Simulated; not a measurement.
Thin-body film or fin with hard walls, valleys of the Si type: sweeps and comparisons. A value that a table varies takes the place of the one given here.

Six ellipsoidal valleys with their long axes along the cube axes, mass ml along the axis and mt across it. For a valley whose axis makes the angle theta with the surface normal, 1/m_z = cos^2(theta)/ml + sin^2(theta)/mt sets the confinement; in the plane the masses are m_1 = mt and m_2 = ml mt/m_z, and m_d = sqrt(m_1 m_2).

A film of thickness t between hard walls, flat band inside: E_n = c (n pi/t)^2/m_z above the bulk edge, c = hbar^2/2m0. Without degeneracy the sheet density is N2 exp((EF - Ec)/kB T) with N2 = sum_i g m_d/(2 pi c) kB T exp(-E_i/kB T) over n = 1 to 40 of each group; a classical film has t Nc with Nc = 2 g_all (m_dos kB T/(4 pi c))^(3/2), m_dos = (ml mt^2)^(1/3). The threshold shift is dVt = kB T ln(t Nc/N2).

Constants: hbar^2/2m0 = 3.80998211 eV angstrom^2; kB = 8.617333262e-05 eV/K.

Inputs chosen for the exercise (near those of Si; shifted at random, so the results belong to these values and not to a real crystal): ml = 0.905 m0 (longitudinal mass); mt = 0.187 m0 (transverse mass); face = 111 (face of the film or side wall of the fin); T = 77 K (temperature); g_all = 6 (number of valleys); ts = (20, 30, 40, 50, 70, 100, 150) angstrom (thicknesses); Vox = 3.04 eV (barrier of an SiO2-like oxide); mox = 0.51 m0 (mass in the oxide); t = 96 angstrom (body thickness).

## Thinning the body

Valleys (masses in m0):

| valleys g | cos^2(theta) | m_z | m_1 | m_2 | m_d |
|---|---|---|---|---|---|
| 6 | 0.33333 | 0.25423 | 0.18700 | 0.66567 | 0.35282 |

For each t: the lowest level E1, the share of its group, dVt, the sensitivity |dE1/dt| = 2 E1/t, and E1 for finite barriers from k t + 2 atan[(k/m_z)/(kappa/mox)] = pi with k = sqrt(m_z E/c), kappa = sqrt(mox (Vox - E)/c).

Results:

| t (angstrom) | E1 (eV) | share of its group (%) | dVt (mV) | \|dE1/dt\| (meV/angstrom) | E1, finite barrier (meV) |
|---|---|---|---|---|---|
| 20 | 0.3698 | 100.0 | 355.6 | 36.98 | 215.1 |
| 30 | 0.1643 | 100.0 | 152.9 | 10.96 | 112.5 |
| 40 | 0.0924 | 100.0 | 82.9 | 4.62 | 69.1 |
| 50 | 0.0592 | 100.0 | 51.1 | 2.37 | 46.7 |
| 70 | 0.0302 | 100.0 | 24.4 | 0.86 | 25.4 |
| 100 | 0.0148 | 100.0 | 11.3 | 0.30 | 13.1 |
| 150 | 0.0066 | 100.0 | 5.5 | 0.09 | 6.1 |

dVt falls from 356 mV at 20 angstrom to 5.5 mV at 150. E1 exceeds kB T = 6.6 meV up to 100 angstrom of those listed. In the thinnest film dVt differs from E1/e by -14 mV, which comes from the count of states. The sensitivity goes as 1/t^3, so one angstrom of roughness moves E1 by 37.0 meV at the thin end and 0.09 meV at the thick end. Hard walls overestimate E1 by 72 % and 9 % at the two ends. Levels above about 0.2 eV already feel non-parabolicity.

## Which face

The same thickness on four faces; m_1 and m_2 are the in-plane masses of the lowest group.

Results:

| face | valleys of lowest | m_z | E1 (eV) | share (%) | dVt (mV) | m_1 | m_2 |
|---|---|---|---|---|---|---|---|
| (100) | 2 | 0.9050 | 0.0045 | 77.8 | 9.8 | 0.187 | 0.187 |
| (110) | 4 | 0.3100 | 0.0132 | 85.2 | 11.7 | 0.187 | 0.546 |
| (111) | 6 | 0.2542 | 0.0160 | 100.0 | 12.3 | 0.187 | 0.666 |
| (211) | 2 | 0.3970 | 0.0103 | 57.8 | 11.6 | 0.187 | 0.426 |

The threshold shift is smallest on (100) (9.8 mV) and largest on (111) (12.3 mV). The lowest E1 belongs to (100), the same face: the heavy m_z outweighs the smaller number of valleys. Since m_z m_1 m_2 = ml mt^2 on every face, a heavy confinement mass comes with light masses in the plane.

## What each parameter does

E1 is the lowest level, and the share is that of its group in N2. Each row changes one parameter from the base and keeps the others.

Results:

| case | E1 (eV) | share (%) | dVt (mV) | Nc (1e19/cm^3) |
|---|---|---|---|---|
| base | 0.0160 | 100.0 | 12.3 | 0.348 |
| t = 102 angstrom | 0.0142 | 100.0 | 10.9 | 0.348 |
| T = 47 K | 0.0160 | 100.0 | 12.8 | 0.166 |
| ml = 0.996 m0 | 0.0159 | 100.0 | 12.2 | 0.365 |
| mt = 0.206 m0 | 0.0147 | 100.0 | 11.3 | 0.384 |

The largest shifts from the base row, up to three for each result and ties (the steps differ in size, so this ranks the rows, not the parameters). E1 (eV): t -0.0018, mt -0.0013, ml -0.0001; unchanged at the printed digits by T. share (%): unchanged at the printed digits by t, T, ml and mt. dVt (mV): t -1.4, mt -1.1, T +0.5. Nc (1e19/cm^3): T -0.182, mt +0.035, ml +0.017; unchanged at the printed digits by t.

A small program; command `OMP_NUM_THREADS=1 python calculate.py 1251098 1251099 out.jsonl`; about 0.01 s on one thread of a shared Intel(R) Xeon(R) Processor @ 2.30GHz.
